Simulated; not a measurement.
Silicon, its oxide and volatile SiO: active and passive oxidation, oxide removal in vacuum and hydrogen: one step, computed by a small program.

Ideal gases, pure solids, standard pressure 1e5 Pa; N_Si = 49.9 atoms/nm^3, N_ox = 22.1 SiO2/nm^3, masses SiO 44.085 u and O2 31.998 u.

Problem. SiO pressure over Si and SiO2. At the Si/SiO2 contact p_eq(SiO) = 1e5 Pa x exp[-(dH - T dS)/(2 R T)]. Free evaporation: flux = alpha p_eq/sqrt(2 pi M k_B T); two SiO remove one SiO2, so the oxide thins at flux/(2 N_ox).

Inputs (values chosen for the exercise, modelled on the Si-O-H system):
```
quantity                              value       unit
dH of Si + SiO2 -> 2 SiO(g)           692.4     kJ/mol
dS of Si + SiO2 -> 2 SiO(g)             334  J/(mol K)
temperature T                          1380          K
oxide thickness d                       1.8         nm
evaporation coefficient alpha of SiO  0.034          -
```

Constants: R = 8.314462618 J/(mol K); u = 1.6605390666e-27 kg; k_B = 1.380649e-23 J/K.

Give: p_eq(SiO); evaporation flux; thinning rate; time to remove the oxide in vacuum.

Solution.

p_eq(SiO) = 4.161 Pa

evaporation flux = 1511 1/(nm^2 s)

thinning rate = 34.19 nm/s

time to remove the oxide in vacuum = 0.05265 s

p_eq rises a decade for each 105 K. Caution: real oxides go by voids that nucleate and spread, which takes longer than uniform thinning.

Timing: the run behind this took 0.01 s on one thread of Intel Xeon at 2.3 GHz. The host was shared, so the time is rough.
